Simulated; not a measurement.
Changing the dislocation density N_dis: mobility limited by charged threading dislocations. Computed by a small Python program. Command: `OMP_NUM_THREADS=1 python calculate.py 3030886 3030887 out.jsonl disl sweep`. One thread of a shared host (Intel(R) Xeon(R) Processor @ 2.30GHz), about 0.01 s of CPU time with the checks.

Parallel lines trap electrons, one site every c, and the current flows across them. Donors are taken as fully ionised and statistics as non-degenerate; SI units, mass times m_0.

Inputs (values chosen for the exercise, modelled on GaAs on silicon):

| quantity | value | unit |
|---|---|---|
| effective mass m | 0.068 | m_0 |
| permittivity eps | 12.9 | - |
| site spacing c along the line | 4 | angstrom |
| largest filling f_0 | 0.5 | - |
| acceptor level E_t below the band edge | 0.19 | eV |
| donor density N | 4.9e+17 | 1/cm^3 |
| lattice mobility at 300 K | 9200 | cm^2/(V s) |
| temperature T | 300 | K |

Band: parabolic. Filling of the line: limited by its own charge.

Constants: m_0 = 9.1093837015e-31 kg; k_B = 1.380649e-23 J/K; hbar = 1.054571817e-34 J s; e^2/(4 pi eps_0) = 14.39964548 eV angstrom; k_B = 8.617333262e-05 eV/K; eps_0 = 8.8541878128e-12 F/m; e = 1.602176634e-19 C.

Method:
- Filling f solves f = min(f_0, f*), where f* makes the line potential equal the available energy: (e^2 f/(4 pi eps eps_0 c)) (2 ln(R/r_0) - 1) = E_t - k_B T ln(N_c/N), R = sqrt(f/(pi c N)) the Read radius, r_0 = c/f, N_c = 2 (m k_B T/(2 pi hbar^2))^(3/2). Free electrons n = N - f N_dis/c; screening length lambda = sqrt(eps eps_0 k_B T/(e^2 n)).
- tau(k) = hbar^3 (eps eps_0)^2 c^2 (1 + 4 lambda^2 k^2)^(3/2)/(N_dis m e^4 f^2 lambda^4), k the wave number across the lines; mu_dis = (e/m) int x tau exp(-x) dx with x = hbar^2 k^2/(2 m k_B T), 160 Gauss-Legendre points in sqrt(x) from 0 to sqrt(32). Closed form for lambda k >> 1: mu = 30 sqrt(2 pi) (eps eps_0)^2 c^2 (k_B T)^(3/2)/(N_dis e^3 f^2 lambda sqrt(m)).
- Other processes: Brooks-Herring mobility of a classical gas, mu_I = 128 sqrt(2 pi) (eps eps_0)^2 (k_B T)^(3/2)/(N e^3 sqrt(m) [ln(1 + b) - b/(1 + b)]), b = 24 m k_B T lambda^2/hbar^2; lattice mobility times (T/300 K)^(-2); Matthiessen's rule.

One run for each value:

| dislocation density N_dis (1/cm^2) | total mobility (cm^2/(V s)) | dislocation mobility (cm^2/(V s)) | share of electrons trapped (%) | resistivity (ohm cm) |
|---|---|---|---|---|
| 1.00e+06 | 4892 | 1.785e+08 | 1.029e-03 | 0.002604 |
| 3.60e+06 | 4892 | 4.957e+07 | 3.703e-03 | 0.002604 |
| 1.30e+07 | 4891 | 1.373e+07 | 1.337e-02 | 0.002605 |
| 4.60e+07 | 4886 | 3.879e+06 | 4.732e-02 | 0.002608 |
| 1.70e+08 | 4868 | 1.049e+06 | 1.749e-01 | 0.002621 |
| 6.00e+08 | 4807 | 2.964e+05 | 6.172e-01 | 0.002666 |
| 2.20e+09 | 4591 | 8.005e+04 | 2.263e+00 | 0.002839 |
| 7.70e+09 | 3952 | 2.209e+04 | 7.921e+00 | 0.003500 |
| 2.80e+10 | 2445 | 5.250e+03 | 2.880e+01 | 0.007317 |

Describe and explain the trends.

Over the rows, total mobility (cm^2/(V s)) falls from 4890 to 2450; dislocation mobility (cm^2/(V s)) falls from 1.78e8 to 5250 (exponent d ln y / d ln x -1.0 between the first rows and -1.1 between the last); share of electrons trapped (%) rises from 0.00103 to 28.8 (exponent d ln y / d ln x about 1.0 throughout). At the low end the exponent of dislocation mobility is -1.00, close to -1: independent lines. The mobility has lost 10 % between 2.20e9 and 7.70e9 per cm^2. Left out: 1.00e11 (the lines trap nearly all electrons).

Caution (all rows): n exceeds half of N_c, so classical statistics and Debye screening are rough.

Extremes, crossings and ranges named in words are read from the listed rows.
